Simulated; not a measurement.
Inside a calculation. Model: sublimation growth of silicon carbide: vapour species, transport through an inert gas, growth rate and heat balance. Computed by a small Python program that keeps every step. Command: `OMP_NUM_THREADS=1 python calculate.py 3120481 3120482 out.jsonl pvt walk`. One thread of a shared host (Intel(R) Xeon(R) Processor @ 2.30GHz), about 0.01 s of CPU time with the checks. Intermediate numbers are printed to about 6 digits and carried at full precision; extremes and crossings named in words are read from the listed rows.

One-dimensional transport from source to seed; both surfaces are in equilibrium with SiC and carbon. Silicon is in excess in the vapour, so the carbon flux sets the growth. Molar volume of SiC 12.47 cm^3/mol; masses 28.09, 68.18 and 52.11 g/mol for Si, Si2C and SiC2.

Inputs (values chosen for the exercise, of the order of those over SiC in contact with graphite):
```
quantity                             value      unit
A(Si)                                12.83         -
B(Si)                                27520         K
A(Si2C)                              14.88         -
B(Si2C)                              34190         K
A(SiC2)                              15.11         -
B(SiC2)                              34140         K
seed temperature T                    2450         K
source less seed temperature            81         K
gap L                                 0.85        cm
inert gas pressure p                   340        Pa
diffusivity at 273 K and 1e5 Pa      0.087    cm^2/s
temperature exponent of D             1.82         -
sticking coefficient alpha            0.74         -
thermal conductivity of the crystal   0.28  W/(cm K)
heat released per mole of SiC          592    kJ/mol
boule length                           1.3        cm
```

Constants: k_B = 1.380649e-23 J/K; u = 1.6605390666e-27 kg; N_A = 6.02214076e+23 1/mol.

## Vapour at seed and source

log10(p_i/Pa) = A_i - B_i/T. Si/C = (p_Si + 2 p_Si2C + p_SiC2)/(p_Si2C + 2 p_SiC2); the carbon carried is p_Si2C + 2 p_SiC2.

pressures at the seed (Pa): Si 39.5683, Si2C 8.4120, SiC2 14.9729

pressures at the source (Pa): Si 90.5373, Si2C 23.5237, SiC2 41.8081

Si/C in the vapour at the seed = 1.86051

total at the source = 155.869 Pa

ratio of carbon carried, source over seed = 2.79317

Si is the main species at the seed. Caution: the vapour is not dilute in the inert gas, so convective (Stefan) flow, left out here, raises the flux.

## Transport and growth rate

D = D0 (T_m/273)^n (1e5/p) at the mean temperature T_m. Flux of species i: J_i = (p_source - p_seed)/(R_d + R_i), R_d = k_B T_m L/D, R_i = 2 sqrt(2 pi m_i k_B T_m)/alpha for the two surfaces. Growth rate = (J_Si2C + 2 J_SiC2) V_m/N_A. Excess silicon = (J_Si + 2 J_Si2C + J_SiC2)/(J_Si2C + 2 J_SiC2) - 1.

D = 1430.43 cm^2/s

R_d/R_i for SiC2 = 5.52923

fluxes (1/(cm^2 s)): Si 2.20209e+18, Si2C 6.12815e+17, SiC2 1.11220e+18

growth rate = 2.11501 mm/h

excess silicon per SiC grown = 0.600130

time for the boule at this rate = 6.14656 h

Diffusion through the gas limits the rate. These fluxes carry 0.60 silicon atoms per SiC beyond what growth needs; they must escape or react with the walls, and the source is left rich in carbon.

## Self-heating of the growth face

The heat of growth q = rate x heat/V_m must flow back through the boule and raises its face by q h/k. With the back of the boule held at T, the face sits at T + x where x = q(T + x, dT - x) h/k; other heat flows are left out.

heat of growth at the first rate = 2.78910 W/cm^2

rise of the face x = 11.7688 K

rate with self-heating = 1.92218 mm/h

loss of rate = 9.11705 %

## Pressure as the throttle

The formulas are those given above.

Against the inert gas pressure:
```
p (Pa)   D (cm^2/s)  R_d/R_i for SiC2  rate (mm/h)
10      4.86345e+04       1.62624e-01  1.16456e+01
30      1.62115e+04       4.87873e-01  9.14482e+00
100     4.86345e+03       1.62624e+00  5.22296e+00
300     1.62115e+03       4.87873e+00  2.34783e+00
1000    4.86345e+02       1.62624e+01  8.02313e-01
3000    1.62115e+02       4.87873e+01  2.78510e-01
10000   4.86345e+01       1.62624e+02  8.47819e-02
30000   1.62115e+01       4.87873e+02  2.83799e-02
80000   6.07932e+00       1.30100e+03  1.06565e-02
```

The exponent d ln(rate)/d ln p is -0.22 between the first rows and -1.00 between the last; R_d equals R_i at p = 61 Pa. At 8e4 Pa the rate is 0.013 of that at 1000 Pa, which is why a high pressure can hold growth back during heat-up. Rows with p below a few times 160 Pa, the vapour pressure of the source, are outside the dilute model.

Checks made by the program: small-dT limit of the rate against the derivative of the pressures (relative difference 6e-06).
